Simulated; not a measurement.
Silicon, its oxide and volatile SiO: active and passive oxidation, oxide removal in vacuum and hydrogen: one step, computed by a small program.

Ideal gases, pure solids, standard pressure 1e5 Pa; N_Si = 49.9 atoms/nm^3, N_ox = 22.1 SiO2/nm^3, masses SiO 44.085 u and O2 31.998 u.

Problem. Removing the oxide in this ambient. At the Si/SiO2 contact p_eq(SiO) = 1e5 Pa x exp[-(dH - T dS)/(2 R T)]. The net loss of SiO is the evaporation flux alpha p_eq/sqrt(2 pi M k_B T) in series with diffusion, D(SiO) p_eq/(delta k_B T) with D(SiO) = ratio x D0 (T/273)^1.75 (1e5/p), less the oxidant supply, p_ox/p_c times that diffusion flux; time = 2 N_ox d/flux; none if the net flux is not positive (shown as 0).

Inputs (values chosen for the exercise, modelled on the Si-O-H system): temperature T = 1140 K; total pressure p = 1000 Pa; gas diffusivity of the oxidant at 273 K and 1e5 Pa = 0.19 cm^2/s; diffusivity ratio D(SiO)/D(oxidant) = 0.79; boundary layer delta = 0.78 cm; oxide thickness d = 1.5 nm.

Ambient: O2 in an inert gas.

p_eq(SiO) = 0.009254025 Pa

evaporation flux = 1.957714 1/(nm^2 s)

p_ox/p_c = 0.01340505

Constants: k_B = 1.380649e-23 J/K.

Give: net flux of SiO; bake time.

Solution.

net flux of SiO = 0.7910 1/(nm^2 s)

bake time = 83.82 s

Caution: real oxides go by voids that nucleate and spread, which takes longer than uniform thinning.

Time and hardware: the run behind this needed 0.01 s (wall time) on one thread of Intel Xeon at 2.3 GHz. The host was shared, so the time is rough.
